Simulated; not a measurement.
From one set of inputs to another, one input at a time: silicon, its oxide and volatile SiO: active and passive oxidation, oxide removal in vacuum and hydrogen. Computed by a small Python program. Command: `OMP_NUM_THREADS=1 python calculate.py 3018683 3018684 out.jsonl sioeq ladder`. One thread of a shared host (Intel(R) Xeon(R) Processor @ 2.30GHz), about 0.01 s of CPU time with the checks.

Ideal gases, pure solids, standard pressure 1e5 Pa; N_Si = 49.9 atoms/nm^3, N_ox = 22.1 SiO2/nm^3, masses SiO 44.085 u and O2 31.998 u.

The inputs printed are set A. Inputs not listed in the table keep their values of set A, so the rows need not describe a real material.

Inputs (values chosen for the exercise, modelled on the Si-O-H system):
```
quantity                                            value       unit
dH of Si + SiO2 -> 2 SiO(g)                         681.5     kJ/mol
dS of Si + SiO2 -> 2 SiO(g)                           331  J/(mol K)
temperature T                                        1020          K
total pressure p                                    10000         Pa
oxidant fraction y                                   0.46        ppm
gas diffusivity of the oxidant at 273 K and 1e5 Pa   0.19     cm^2/s
diffusivity ratio D(SiO)/D(oxidant)                  0.59          -
boundary layer delta                                 0.68         cm
```

Ambient: O2 in an inert gas.

Constants: R = 8.314462618 J/(mol K); k_B = 1.380649e-23 J/K.

Method:
- At the Si/SiO2 contact p_eq(SiO) = 1e5 Pa x exp[-(dH - T dS)/(2 R T)].
- Wagner's model: across one boundary layer the oxidant flows in and SiO out, 2 Si + O2 -> 2 SiO, so p_SiO(surface) = 2 p_ox/ratio of diffusivities. Oxide forms when this reaches p_eq: p_c = (1/2) [D(SiO)/D(ox)] p_eq. D = D0 (T/273)^1.75 (1e5/p); etch rate when active = 2 D p_ox/(delta k_B T N_Si). The oxidant pressure at the surface is taken as zero.
- p_ox = y p.

Each row keeps all changes above it:
```
input moved                                                   from      to  critical pressure p_c (Pa)  etch rate at min(p_ox, p_c) (nm/min)    p_ox/p_c
set A                                                            -       -                  4.6225e-05                               0.00221  9.9514e+01
boundary layer delta (cm)                                     0.68     1.8                  4.6225e-05                               0.00084  9.9514e+01
dH of Si + SiO2 -> 2 SiO(g) (kJ/mol)                         681.5   684.5                  3.8731e-05                               0.00070  1.1877e+02
dS of Si + SiO2 -> 2 SiO(g) (J/(mol K))                        331     328                  3.2338e-05                               0.00059  1.4225e+02
temperature T (K)                                             1020    1320                  3.1116e-01                               0.10101  1.4783e-02
diffusivity ratio D(SiO)/D(oxidant)                           0.59    0.77                  4.0609e-01                               0.10101  1.1327e-02
gas diffusivity of the oxidant at 273 K and 1e5 Pa (cm^2/s)   0.19    0.24                  4.0609e-01                               0.12760  1.1327e-02
total pressure p (Pa)                                        10000  100000                  4.0609e-01                               0.12760  1.1327e-01
```

Which inputs carry the difference?

Critical pressure p_c goes from 4.62e-5 to 0.406, a factor 8790 in all. The largest single move comes from temperature T (a factor 9620). Etch rate at min(p_ox, p_c) goes from 0.00221 to 0.128, a factor 57.6 in all. The largest single move comes from temperature T (a factor 173), and boundary layer delta works against it (a factor 0.378). p_ox/p_c goes from 99.5 to 0.113, a factor 0.00114 in all. The largest single move comes from temperature T (a factor 1.04e-4), and total pressure p works against it (a factor 10.0). The single moves hold for this order of the switches; the total does not depend on the order.

Extremes, crossings and ranges named in words are read from the listed rows.
